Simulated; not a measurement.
Scattering rates of a carrier in a spherical band by Fermi's golden rule. Changing the temperature T. Computed by a small Python program. Command: `OMP_NUM_THREADS=1 python calculate.py 3017561 3017562 out.jsonl scatter sweep`. One thread of a shared host (Intel(R) Xeon(R) Processor @ 2.30GHz), about 0.01 s of CPU time with the checks.

For isotropic or elastic processes the rate listed is the momentum relaxation rate; for polar optical scattering the out-scattering rate W and the momentum rate W (1 - (k'/k) <cos>) differ. Transfer to upper valleys is left out, so total rates above their minima (about 0.3 eV in GaAs) are too low.

Inputs (values chosen for the exercise, modelled on GaN):

| quantity | value | unit |
|---|---|---|
| effective mass m | 0.194 | m_0 |
| static permittivity eps_s | 9.7 | - |
| high-frequency permittivity eps_inf | 5.3 | - |
| density rho | 6150 | kg/m^3 |
| sound velocity v_l | 8050 | m/s |
| acoustic deformation potential D_A | 8.2 | eV |
| optical phonon energy hbar w | 91.9 | meV |
| piezoelectric coupling K | 0.11 | - |
| ionised impurity density N_I | 5.7e+17 | 1/cm^3 |
| carrier energy E | 45 | meV |
| alloy fraction x | 0.14 | - |
| alloy potential U | 0.51 | eV |
| equivalent cubic lattice constant a | 4.5 | angstrom |

Crystal: polar. Band: parabolic. Impurity formula: Brooks-Herring. Further scattering: alloy.

Constants: k_B = 8.617333262e-05 eV/K; eps_0 = 8.8541878128e-12 F/m; k_B = 1.380649e-23 J/K; e = 1.602176634e-19 C; hbar = 1.054571817e-34 J s; m_0 = 9.1093837015e-31 kg; hbar = 6.582119569e-16 eV s.

Method:
- Phonon occupation N_q = 1/(exp(hbar w/(k_B T)) - 1).
- Debye screening by free carriers of density N_I: L_s = sqrt(eps_s eps_0 k_B T/(e^2 N_I)).
- Parabolic band: E = hbar^2 k^2/(2 m), speed v = hbar k/m, states per spin, volume and energy g(E) = m k/(2 pi^2 hbar^2). Masses are multiplied by m_0 and all formulas are in SI units.
- Acoustic deformation potential (elastic, equipartition, absorption and emission together): 1/tau = 2 pi k_B T D_A^2 g(E)/(hbar rho v_l^2).
- Singly charged impurities, momentum relaxation: 1/tau = N_I e^4 m (1 + 2 alpha E) Phi/(8 pi (eps_s eps_0)^2 hbar^3 k^3), with alpha = 0 for a parabolic band.
- Brooks-Herring: Phi = ln(1 + b) - b/(1 + b), b = 4 k^2 L_s^2.
- Polar optical, unscreened: W = e^2 w (1/eps_inf - 1/eps_s) m (1 + 2 alpha E') ln|(k + k')/(k - k')| / (4 pi eps_0 hbar^2 k), times N_q for absorption (E' = E + hbar w) and N_q + 1 for emission (E' = E - hbar w > 0), with alpha = 0 for a parabolic band; mean cosine of the angle <cos> = (k^2 + k'^2)/(2 k k') - 1/ln|(k + k')/(k - k')|.
- Momentum rate of a polar process: W (1 - (k'/k) <cos>).
- Piezoelectric (elastic, unscreened, momentum relaxation): 1/tau = e^2 K^2 k_B T m (1 + 2 alpha E)/(2 pi eps_s eps_0 hbar^3 k), with alpha = 0 for a parabolic band.
- Alloy disorder: 1/tau = (2 pi/hbar) Omega x (1 - x) U^2 g(E), Omega = a^3/4 (other conventions for Omega rescale U).
- Rates add: 1/tau_m is the sum, and the mean free path is v tau_m.

One run for each value:

| temperature T (K) | acoustic rate (1/s) | ionised-impurity rate (1/s) | N_q | momentum relaxation time tau_m (fs) | mean free path (nm) |
|---|---|---|---|---|---|
| 60 | 8.2371e+10 | 2.4496e+12 | 1.9087e-08 | 322.32 | 92.070 |
| 82 | 1.1257e+11 | 3.0611e+12 | 2.2478e-06 | 263.20 | 75.183 |
| 110 | 1.5101e+11 | 3.6880e+12 | 6.1592e-05 | 220.41 | 62.960 |
| 150 | 2.0593e+11 | 4.3949e+12 | 8.1781e-04 | 184.25 | 52.632 |
| 200 | 2.7457e+11 | 5.0840e+12 | 4.8565e-03 | 154.74 | 44.202 |
| 280 | 3.8440e+11 | 5.9220e+12 | 2.2678e-02 | 120.75 | 34.491 |
| 380 | 5.2168e+11 | 6.7057e+12 | 6.4304e-02 | 90.73 | 25.918 |
| 510 | 7.0015e+11 | 7.4766e+12 | 1.4097e-01 | 65.86 | 18.812 |
| 700 | 9.6099e+11 | 8.3195e+12 | 2.7868e-01 | 45.55 | 13.012 |

Describe and explain the trends.

Over the rows, acoustic rate (1/s) rises from 8.24e10 to 9.61e11 (exponent d ln y / d ln x about 1.0 throughout); ionised-impurity rate (1/s) rises from 2.45e12 to 8.32e12 (exponent d ln y / d ln x 0.71 between the first rows and 0.34 between the last); N_q rises from 1.91e-8 to 0.279 (exponent d ln y / d ln x 15 between the first rows and 2.2 between the last). The exponent of acoustic rate stays at 1: equipartition makes the phonon number proportional to T. At fixed E the impurity rate depends on T only through the screening length.

Caution (rows 60.0, 82.0, 110, 150): the doping exceeds half the effective density of states of one valley, so Debye screening (where used) and free final states are rough assumptions. Caution (rows 60.0, 82.0): the largest acoustic phonon energy 2 hbar v_l k is not small against k_B T, so equipartition is a rough assumption.

Extremes, crossings and ranges named in words are read from the listed rows.
